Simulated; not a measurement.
Changing the gas ratio supplied, reducing over oxidising: Ellingham lines: oxide stability, oxygen pressures, gas ratios and reactions at interfaces. Computed by a small Python program. Command: `OMP_NUM_THREADS=1 python calculate.py 3003963 3003964 out.jsonl elling sweep`. One thread of a shared host (Intel(R) Xeon(R) Processor @ 2.30GHz), about 0.01 s of CPU time with the checks.

dG = dH - T dS with constant dH and dS, pure solids at unit activity unless said otherwise, pressures in bar. The gas reaction is 2 H2 + O2 -> 2 H2O. Melting, changes of phase, lower oxides and carbides, which would bend or add lines, are left out.

Inputs (values chosen for the exercise, modelled on Cu2O (oxide 1) and Cr2O3 (oxide 2)):
```
quantity,value,unit
dH of oxide 1,-337.7,kJ/mol O2
dS of oxide 1,-146,J/(mol K)
dH of oxide 2,-750.2,kJ/mol O2
dS of oxide 2,-175,J/(mol K)
dH of the gas reaction,-492,kJ/mol O2
dS of the gas reaction,-110,J/(mol K)
temperature T,1375,K
```

Reactions per mole of O2: 4 Cu + O2 -> oxide 1; 4/3 Cr + O2 -> oxide 2. Gas buffer: H2/H2O.

Constants: R = 8.314462618 J/(mol K).

Method. dG = dH - T dS; metal and oxide coexist at log10 p(O2) = dG/(R T ln 10). log10 p(O2) of the gas = dG_gas/(R T ln 10) - 2 log10(ratio); an oxide is in equilibrium with the ratio log10 r* = (dG_gas - dG_oxide)/(2 R T ln 10).

One run for each value:
```
"gas ratio supplied, reducing over oxidising",log10 p(O2) of the gas,log10 p(O2) of oxide 1,log10 p(O2) of oxide 2
1.00e-03,-6.944,-5.2025,-19.358
3.00e-02,-9.899,-5.2025,-19.358
1.00e+00,-12.944,-5.2025,-19.358
3.00e+01,-15.899,-5.2025,-19.358
1.00e+03,-18.944,-5.2025,-19.358
3.00e+04,-21.899,-5.2025,-19.358
1.00e+06,-24.944,-5.2025,-19.358
3.00e+07,-27.899,-5.2025,-19.358
1.00e+09,-30.944,-5.2025,-19.358
```

What does the table show, and why?

Over the rows, log10 p(O2) of the gas falls from -6.94 to -30.9; log10 p(O2) of oxide 1 does not change; log10 p(O2) of oxide 2 does not change. Each decade of the ratio moves p(O2) of the gas by two decades; the gas reduces an oxide once its p(O2) lies below that of the oxide.
